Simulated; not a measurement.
Worked calculation: virtual-crystal alloy A(1-x)B(x) in sp3s* tight binding. Values are carried at full precision from step to step, so a last printed digit may differ when a step is redone from the rounded ones.

Virtual crystal: a(x) = (1 - x) aA + x aB (Vegard); the six levels are averaged linearly; the seven couplings follow Harrison's rule, V(x) a(x)^2 = (1 - x) V_A aA^2 + x V_B aB^2. No spin-orbit coupling and no disorder. Gaps are measured from the top of the valence band at Gamma; the Delta value is the minimum on (kx,0,0) for kx from 0.5 to 1.

Parameters, chosen for this exercise (A near a published set for AlAs, B for GaAs; such sets place X and L only to about 0.5 eV; shifted at random, so the results belong to these values and not to a real crystal):
```
symbol  value                                                                                          unit      meaning
aA      5.663                                                                                          angstrom  lattice constant of A
aB      5.656                                                                                          angstrom  of B
pA      (-7.505, 0.983, -1.16, 3.587, 7.48, 6.74, -6.662, 1.873, 4.292, 5.094, 5.493, 4.51, 5.012)     eV        order Esa, Epa, Esc, Epc, Exa, Exc, Vss, Vxx, Vxy, Vsapc, Vscpa, Vxapc, Vpaxc
pB      (-8.322, 1.044, -2.657, 3.679, 8.558, 6.76, -6.474, 1.955, 5.095, 4.488, 5.805, 4.838, 4.801)  eV        the same for B
x       0.76                                                                                                     fraction of B
```

## Parameters of the alloy

Form a(x) and the thirteen parameters.

a(x) = 5.6577 angstrom

parameters (eV): Esa -8.1259, Epa 1.0294, Esc -2.2977, Epc 3.6569, Exa 8.2993, Exc 6.7552, Vss -6.5192, Vxx 1.9353, Vxy 4.9019, Vsapc 4.6337, Vscpa 5.7300, Vxapc 4.7591, Vpaxc 4.8517

Against a plain linear average the 1/a^2 rule changes Vss by -0.1 meV and Vxy by -0.4 meV.

## Levels at Gamma

The parameters stand in the order Esa, Epa, Esc, Epc, Exa, Exc, Vss, Vxx, Vxy, Vsapc, Vscpa, Vxapc, Vpaxc. At k = 0 the s levels are the roots of [[Esa, Vss], [Vss, Esc]] and the p levels those of [[Epa, Vxx], [Vxx, Epc]]; the direct gap runs from the lower p root to the lower of the two upper roots.

s roots (eV): -12.3527  1.9291

p roots (eV): 0.0041  4.6822

direct gap = 1.9250 eV

The lowest empty level at Gamma is s-like.

## The Hamiltonian at L

sp3s* tight binding, nearest neighbours only: anion (a) at 0, cation (c) at a/4 (1,1,1), orbitals s, px, py, pz, s* on each; k in units of 2 pi/a. With phases e_j = exp(i (pi/2) k.n_j) for n = (1,1,1), (1,-1,-1), (-1,1,-1), (-1,-1,1): g0 = (e1+e2+e3+e4)/4, g1 = (e1+e2-e3-e4)/4, g2 = (e1-e2+e3-e4)/4, g3 = (e1-e2-e3+e4)/4. The diagonal holds the levels Esa, Epa, Exa (s*) and Esc, Epc, Exc. Anion-cation block: <sa|sc> = Vss g0; <sa|xc> = Vsapc g1; <xa|sc> = -Vscpa g1; <xa|xc> = Vxx g0; <xa|yc> = <ya|xc> = Vxy g3, <xa|zc> = <za|xc> = Vxy g2, <ya|zc> = <za|yc> = Vxy g1; <s*a|xc> = Vxapc g1; <xa|s*c> = -Vpaxc g1; y and z take g2 and g3 in place of g1; s-s* and s*-s* vanish.

k = (1/2,1/2,1/2); parameters in the order Esa, Epa, Esc, Epc, Exa, Exc, Vss, Vxx, Vxy, Vsapc, Vscpa, Vxapc, Vpaxc.

g0, g1, g2, g3: 0.3536-0.3536i  -0.3536+0.3536i  -0.3536+0.3536i  -0.3536+0.3536i

H (eV), lower triangle (Hermitian):
```
,sa,xa,ya,za,s*a,sc,xc,yc,zc,s*c
sa,-8.1259
xa,0,1.0294
ya,0,0,1.0294
za,0,0,0,1.0294
s*a,0,0,0,0,8.2993
sc,-2.3049-2.3049i,2.0259+2.0259i,2.0259+2.0259i,2.0259+2.0259i,0,-2.2977
xc,-1.6383-1.6383i,0.6842+0.6842i,-1.7331-1.7331i,-1.7331-1.7331i,-1.6826-1.6826i,0,3.6569
yc,-1.6383-1.6383i,-1.7331-1.7331i,0.6842+0.6842i,-1.7331-1.7331i,-1.6826-1.6826i,0,0,3.6569
zc,-1.6383-1.6383i,-1.7331-1.7331i,-1.7331-1.7331i,0.6842+0.6842i,-1.6826-1.6826i,0,0,0,3.6569
s*c,0,1.7153+1.7153i,1.7153+1.7153i,1.7153+1.7153i,0,0,0,0,0,6.7552
```

## Levels at L

Diagonalise H; four bands are filled. The top of the valence band is the lower p root at Gamma.

levels (eV): -10.6783  -6.7710  -1.3192  -1.3192  1.9454  3.7311  6.0055  6.0055  9.2742  11.8157

gap from the valence top to L = 1.9413 eV

## The three valleys

The same at Gamma, along Delta and at L.

gaps (eV): Gamma 1.9250, Delta 2.0977, L 1.9413

position of the Delta minimum = 1.000 2 pi/a

In this model the alloy is direct, with its lowest valley at Gamma and the next 16 meV above. So small a spacing lies within the error of the model, so its order says little about the real alloy. The bowing from disorder and bond relaxation, left out here, lowers real gaps, by tenths of an eV in badly matched pairs.

## Checks

- Direct gap from the blocks against the full matrix: both 1.92500.

A small program; command `OMP_NUM_THREADS=1 python calculate.py 1481002 1481003 out.jsonl`; about 0.05 s on one thread of a shared Intel(R) Xeon(R) Processor @ 2.30GHz.
